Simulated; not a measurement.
Charge neutrality of a doped semiconductor with incomplete ionisation. Inputs raised by 10 %, one at a time. Computed by a small Python program. Command: `OMP_NUM_THREADS=1 python calculate.py 3026707 3026708 out.jsonl dopant sens`. One thread of a shared host (Intel(R) Xeon(R) Processor @ 2.30GHz), about 0.04 s of CPU time with the checks.

Energies are counted from the top of the valence band; E_D is measured down from the conduction band and E_A up from the valence band.

Inputs (values chosen for the exercise, modelled on 4H-SiC): gap at 0 K E_g0 = 3.26 eV; Varshni alpha = 0.000318 eV/K; Varshni beta = 726 K; electron mass m_e = 0.392 m_0; valleys M_c = 3; hole mass m_h = 2.01 m_0; acceptor density N_A = 1e+17 cm^-3; acceptor depth E_A = 0.197 eV; acceptor degeneracy g_A = 4; temperature T = 300 K; iteration cap = 60.

Doping: p-type. Statistics of the bands: Boltzmann. Solver: Newton steps on the logarithm. Start of Newton steps: 0.25 eV inside the majority band.

Constants: m_0 = 9.1093837015e-31 kg; k_B = 1.380649e-23 J/K; h = 6.62607015e-34 J s; k_B = 8.617333262e-05 eV/K.

Method:
- E_g = E_g0 - alpha T^2/(T + beta).
- N_c = 2 M_c (2 pi m_e k_B T/h^2)^(3/2) and N_v = 2 (2 pi m_h k_B T/h^2)^(3/2), masses in units of m_0.
- n_i = sqrt(N_c N_v) exp(-E_g/(2 k_B T)); E_i = E_g/2 + (k_B T/2) ln(N_v/N_c).
- n = N_c exp((E_F - E_g)/k_B T), p = N_v exp(-E_F/k_B T).
- N_A- = N_A/(1 + g_A exp((E_A - E_F)/k_B T)).
- Neutrality: p + N_D+ = n + N_A-; the log ratio is ln[(p + N_D+)/(n + N_A-)].
- Newton steps from the start named, with the slope from a central difference of 1e-6 eV; the function is the log ratio y = ln[(p + N_D+)/(n + N_A-)]; the bracket -0.3 to E_g + 0.3 eV is narrowed by the sign of y at each step, and a step that would leave it is replaced by its midpoint; stop when |log ratio| < 1e-9.

Runs; columns: (1) input moved; (2) from; (3) to; (4) majority density p (cm^-3); (5) ionised share of the acceptors; (6) minority density n (cm^-3); (7) intrinsic density n_i (cm^-3):
```
(1)                             (2)      (3)         (4)      (5)         (6)         (7)
base run                          -        -  2.5548e+16  0.25548  2.6100e-32  2.5823e-08
acceptor density N_A (cm^-3)  1e+17  1.1e+17  2.6979e+16  0.24526  2.4717e-32  2.5823e-08
acceptor depth E_A (eV)       0.197   0.2167  1.8285e+16  0.18285  3.6468e-32  2.5823e-08
electron mass m_e (m_0)       0.392   0.4312  2.5548e+16  0.25548  3.0112e-32  2.7736e-08
hole mass m_h (m_0)            2.01    2.211  2.7146e+16  0.27146  2.8340e-32  2.7736e-08
temperature T (K)               300      330  3.5980e+16  0.35980  2.5295e-27  9.5400e-06
gap at 0 K E_g0 (eV)           3.26    3.586  2.5548e+16  0.25548  8.7114e-38  4.7176e-11
```

Exponents ln(y'/y) / ln(x'/x):
```
input                 majority density p  ionised share of the acceptors  minority density n  intrinsic density n_i
acceptor density N_A               0.572                          -0.428              -0.572                  0.000
acceptor depth E_A                -3.509                          -3.509               3.509                  0.000
electron mass m_e                  0.000                           0.000               1.500                  0.750
hole mass m_h                      0.636                           0.636               0.864                  0.750
temperature T                      3.592                           3.592             120.465                 62.029
gap at 0 K E_g0                    0.000                           0.000            -132.307                -66.154
```

To which inputs is each result most sensitive?

Among the inputs moved here: majority density p answers most in size to temperature T (exponent +3.592), next to acceptor depth E_A (-3.509); its exponent is below 0.0005 for electron mass m_e, gap at 0 K E_g0. Ionised share of the acceptors answers most in size to temperature T (exponent +3.592), next to acceptor depth E_A (-3.509); its exponent is below 0.0005 for electron mass m_e, gap at 0 K E_g0. Minority density n answers most in size to gap at 0 K E_g0 (exponent -132.307), next to temperature T (+120.465). Intrinsic density n_i answers most in size to gap at 0 K E_g0 (exponent -66.154), next to temperature T (+62.029); its exponent is below 0.0005 for acceptor density N_A, acceptor depth E_A. Its exponent +0.750 in electron mass m_e: n_i goes as (m_e m_h)^(3/4). Its exponent +0.750 in hole mass m_h: n_i goes as (m_e m_h)^(3/4).
